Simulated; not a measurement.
# Scattering rates of a carrier in a spherical band by Fermi's golden rule, step by step

A worked calculation. Computed by a small Python program that keeps every step. Command: `OMP_NUM_THREADS=1 python calculate.py 3013949 3013950 out.jsonl scatter walk`. One thread of a shared host (Intel(R) Xeon(R) Processor @ 2.30GHz), about 0.01 s of CPU time with the checks. Intermediate numbers are printed to about 5 digits and carried at full precision; extremes and crossings named in words are read from the listed rows.

For isotropic or elastic processes the rate listed is the momentum relaxation rate; for polar optical scattering the out-scattering rate W and the momentum rate W (1 - (k'/k) <cos>) differ. Transfer to upper valleys is left out, so total rates above their minima (about 0.3 eV in GaAs) are too low.

Inputs (values chosen for the exercise, modelled on AlN):
```
quantity,value,unit
effective mass m,0.333,m_0
non-parabolicity alpha,0.11,1/eV
static permittivity eps_s,8.5,-
high-frequency permittivity eps_inf,4.6,-
density rho,3260,kg/m^3
sound velocity v_l,11500,m/s
acoustic deformation potential D_A,9,eV
optical phonon energy hbar w,108,meV
piezoelectric coupling K,0.091,-
ionised impurity density N_I,4.9e+16,1/cm^3
temperature T,250,K
carrier energy E,91,meV
neutral impurity density N_n,4.1e+16,1/cm^3
```

Crystal: polar. Band: Kane. Impurity formula: Brooks-Herring. Further scattering: neutral impurities.

Constants: m_0 = 9.1093837015e-31 kg; e = 1.602176634e-19 C; hbar = 1.054571817e-34 J s; k_B = 8.617333262e-05 eV/K; eps_0 = 8.8541878128e-12 F/m; k_B = 1.380649e-23 J/K; hbar = 6.582119569e-16 eV s.

## The band at energy E

Kane band: hbar^2 k^2/(2 m) = E (1 + alpha E), speed v = hbar k/(m (1 + 2 alpha E)), states per spin, volume and energy g(E) = m k (1 + 2 alpha E)/(2 pi^2 hbar^2); overlap factors are set to 1. Masses are multiplied by m_0 and all formulas are in SI units.

wave number k = 0.89628 1/nm

speed v = 3.0548e+05 m/s

g(E) = 2.0240e+20 1/(eV cm^3)

Non-parabolicity raises g(E) by a factor 1.025 and changes the speed by a factor 0.985 against a parabolic band at the same E.

## Phonon occupation and screening length

Phonon occupation N_q = 1/(exp(hbar w/(k_B T)) - 1). Debye screening by free carriers of density N_I: L_s = sqrt(eps_s eps_0 k_B T/(e^2 N_I)).

N_q = 0.0066944

screening length L_s = 14.371 nm

Above the threshold emission is favoured over absorption by (N_q + 1)/N_q = exp(hbar w/k_B T) = 150, apart from the density of final states.

## Acoustic phonons

Acoustic deformation potential (elastic, equipartition, absorption and emission together): 1/tau = 2 pi k_B T D_A^2 g(E)/(hbar rho v_l^2).

acoustic rate = 1.2529e+12 1/s

## Polar optical phonons

Polar optical, unscreened: W = e^2 w (1/eps_inf - 1/eps_s) m (1 + 2 alpha E') ln|(k + k')/(k - k')| / (4 pi eps_0 hbar^2 k), times N_q for absorption (E' = E + hbar w) and N_q + 1 for emission (E' = E - hbar w > 0), with alpha = 0 for a parabolic band; mean cosine of the angle <cos> = (k^2 + k'^2)/(2 k k') - 1/ln|(k + k')/(k - k')|. Momentum rate of a polar process: W (1 - (k'/k) <cos>).

Polar optical processes at E:
```
process,W (1/s),<cos>,momentum rate (1/s)
optical absorption,1.3086e+12,0.46630,4.0094e+11
optical emission,0,0.00000,0
```

E lies below hbar w, so emission is forbidden. The 1/q^2 coupling favours forward scattering: for absorption <cos> = 0.47 and the momentum rate is 0.31 times W.

## Ionised impurities

Singly charged impurities, momentum relaxation: 1/tau = N_I e^4 m (1 + 2 alpha E) Phi/(8 pi (eps_s eps_0)^2 hbar^3 k^3), with alpha = 0 for a parabolic band. Brooks-Herring: Phi = ln(1 + b) - b/(1 + b), b = 4 k^2 L_s^2.

b = 663.62

ionised-impurity rate = 4.5715e+11 1/s

## All rates at E

Piezoelectric (elastic, unscreened, momentum relaxation): 1/tau = e^2 K^2 k_B T m (1 + 2 alpha E)/(2 pi eps_s eps_0 hbar^3 k), with alpha = 0 for a parabolic band. Neutral impurities (Erginsoy): 1/tau = 20 N_n a_B hbar/m, a_B = 4 pi eps_s eps_0 hbar^2/(m e^2). Rates add: 1/tau_m is the sum, and the mean free path is v tau_m.

Momentum relaxation rates:
```
process,rate (1/s),share (%)
acoustic,1.2529e+12,42.432
optical absorption,4.0094e+11,13.578
optical emission,0,0
piezoelectric,4.5672e+11,15.467
ionised impurity,4.5715e+11,15.482
neutral impurity,3.8506e+11,13.041
```

momentum relaxation time tau_m = 338.66 fs

mean free path = 103.45 nm

The largest rate is acoustic (42 %), then ionised impurity (15 %). Caution: Erginsoy's formula holds for k a_B below about 0.5 and for dopants that stay neutral, which means low temperature; elsewhere it is only a rough constant rate.

## Rates against energy

The formulas are those given above.

Momentum relaxation rates (1e12/s) and the total time:
```
E (meV),acoustic,optical absorption,optical emission,piezoelectric,ionised impurity,neutral impurity,tau_m (fs)
11,0.4262,0.46823,0.000,1.2966,6.6966e+00,0.38506,107.84
27,0.6707,0.45124,0.000,0.8298,2.1964e+00,0.38506,220.59
54,0.9555,0.42720,0.000,0.5893,9.0308e-01,0.38506,306.73
97,1.2957,0.39723,0.000,0.4428,4.2039e-01,0.38506,340.00
120,1.4501,0.38415,61.270,0.3996,3.1769e-01,0.38506,15.57
160,1.6924,0.36486,88.172,0.3483,2.1719e-01,0.38506,10.97
240,2.1171,0.33532,84.953,0.2879,1.2677e-01,0.38506,11.34
380,2.7624,0.30039,70.854,0.2338,6.8728e-02,0.38506,13.40
650,3.8648,0.26090,55.219,0.1859,3.3588e-02,0.38506,16.68
1100,5.5879,0.22679,43.716,0.1518,1.6668e-02,0.38506,19.97
```

The largest rate is ionised impurity from 11.0 to 27.0, acoustic from 54.0 to 97.0, optical emission from 120 to 1100 meV. Crossing hbar w = 108 meV opens emission: tau_m goes from 340 to 15.6 fs between the two rows around it. The impurity rate goes between the last rows as E^-1.33; the acoustic rate follows g(E) and grows by a factor 13.1 over the table (10.0 for a parabolic band). At 11 meV hbar/tau exceeds E/2, so the golden rule loses its meaning there. Erginsoy's formula holds for k a_B below about 0.5 and for dopants that stay neutral, which means low temperature; elsewhere it is only a rough constant rate.

Checks made by the program: mean cosine against numerical integration over the angle (relative difference below 1e-10); Brooks-Herring rate against the angular integral of the screened Coulomb matrix element (relative difference below 1e-10).
